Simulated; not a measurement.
Inputs raised by 2 %, one at a time: photoconductance decay in a wafer: bulk and surface recombination modes, and iron detection by pair splitting. Computed by a small Python program. Command: `OMP_NUM_THREADS=1 python calculate.py 3112075 3112076 out.jsonl pcd sens`. One thread of a shared host (Intel(R) Xeon(R) Processor @ 2.30GHz), about 0.04 s of CPU time with the checks.

Both faces of the wafer have the same S; injection is low and all coefficients are constant. x runs from -W/2 to W/2.

Inputs (values chosen for the exercise, modelled on p-type silicon):
```
quantity                                   value         unit
thickness W                                  150   micrometre
diffusivity D                               33.1       cm^2/s
bulk lifetime tau_b without iron             110  microsecond
surface recombination velocity S           73000         cm/s
iron density [Fe]                        2.1e+12       1/cm^3
electron cross section of Fe_i           5.6e-15         cm^2
effective electron cross section of FeB  4.5e-16         cm^2
thermal velocity v_th                    1.1e+07         cm/s
boron density N_A                        1.4e+15       1/cm^3
storage temperature T                        298            K
```

Constants: k_B = 8.617333262e-05 eV/K.

Method:
- Even modes cos(a x) obey b tan b = S W/(2 D) with b = a W/2, odd modes sin(a x) obey -b cot b = S W/(2 D); each decays at the rate 1/tau_b + D a^2.
- tau_eff is the decay time of the first mode. The surface time is 1/(D a^2) of that mode; shortcuts for it are W/(2 S), W^2/(pi^2 D) and their sum, whose error is sum/surface time - 1.
- Low-injection rates add: 1/tau = 1/tau_eff + v_th sigma [Fe], with sigma of FeB before and of Fe_i after the pairs are split; [Fe] = C (1/tau_after - 1/tau_before), C = 1/(v_th (sigma_i - sigma_FeB)); a 1 % change needs about [Fe] = 0.01 C/tau_eff. The value for FeB is an effective one that includes re-emission from its level.
- Association time tau_a = 5.7e5 (T/N_A) exp(0.66 eV/(k_B T)) s with T in K and N_A in 1/cm^3 (an empirical form); the unpaired share is exp(-t/tau_a).

Runs; columns: (1) input moved; (2) from; (3) to; (4) surface time (microsecond); (5) lifetime after splitting (microsecond); (6) drop of the lifetime (%); (7) tau_a (min):
```
(1)                                                 (2)        (3)     (4)     (5)    (6)    (7)
base run                                              -          -  0.7743  0.6993  8.320  293.6
thickness W (micrometre)                            150        153  0.8038  0.7233  8.605  293.6
diffusivity D (cm^2/s)                             33.1     33.762  0.7608  0.6883  8.189  293.6
bulk lifetime tau_b without iron (microsecond)      110      112.2  0.7743  0.6994  8.321  293.6
iron density [Fe] (1/cm^3)                      2.1e+12  2.142e+12  0.7743  0.6981  8.471  293.6
electron cross section of Fe_i (cm^2)           5.6e-15  5.712e-15  0.7743  0.6981  8.485  293.6
effective electron cross section of FeB (cm^2)  4.5e-16   4.59e-16  0.7743  0.6993  8.305  293.6
storage temperature T (K)                           298     303.96  0.7743  0.6993  8.320  180.9
```

Exponents ln(y'/y) / ln(x'/x):
```
input                                    surface time  lifetime after splitting  drop of the lifetime    tau_a
thickness W                                     1.888                     1.702                 1.702    0.000
diffusivity D                                  -0.886                    -0.801                -0.801    0.000
bulk lifetime tau_b without iron                0.000                     0.006                 0.006    0.000
iron density [Fe]                               0.000                    -0.091                 0.909    0.000
electron cross section of Fe_i                  0.000                    -0.091                 0.995    0.000
effective electron cross section of FeB         0.000                     0.000                -0.088    0.000
storage temperature T                           0.000                     0.000                 0.000  -24.448
```

Among the inputs moved here: surface time answers most in size to thickness W (exponent +1.888), next to diffusivity D (-0.886); its exponent is below 0.0005 for bulk lifetime tau_b without iron, iron density [Fe], electron cross section of Fe_i, effective electron cross section of FeB, storage temperature T. lifetime after splitting answers most in size to thickness W (exponent +1.702), next to diffusivity D (-0.801); its exponent is below 0.0005 for effective electron cross section of FeB, storage temperature T. drop of the lifetime answers most in size to thickness W (exponent +1.702), next to electron cross section of Fe_i (+0.995); its exponent is below 0.0005 for storage temperature T. tau_a answers most in size to storage temperature T (exponent -24.448); its exponent is below 0.0005 for thickness W, diffusivity D, bulk lifetime tau_b without iron, iron density [Fe], electron cross section of Fe_i, effective electron cross section of FeB.

Extremes, crossings and ranges named in words are read from the listed rows.
